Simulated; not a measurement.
## Capacitances from the charging energies

Problem. A double dot with total capacitances C1, C2 and mutual capacitance Cm has EC1 = q^2 C2/(C1 C2 - Cm^2), EC2 = q^2 C1/(C1 C2 - Cm^2), ECm = q^2 Cm/(C1 C2 - Cm^2). Find C1, C2 and Cm.

Constants: q = 1.602176634e-19 C. Results are converted to the units shown.

EC1, EC2 and ECm (meV): 26.443323  20.559738  6.5616185

Solution. The capacitance matrix is q^2 times the inverse of the energy matrix.

C1 = 6.58 aF
C2 = 8.46 aF
Cm = 2.10 aF

A small program, `OMP_NUM_THREADS=1 python calculate.py 2470131 2470132 out.jsonl`; Intel Xeon 2.30GHz, shared host, one thread, about 0.01 s.
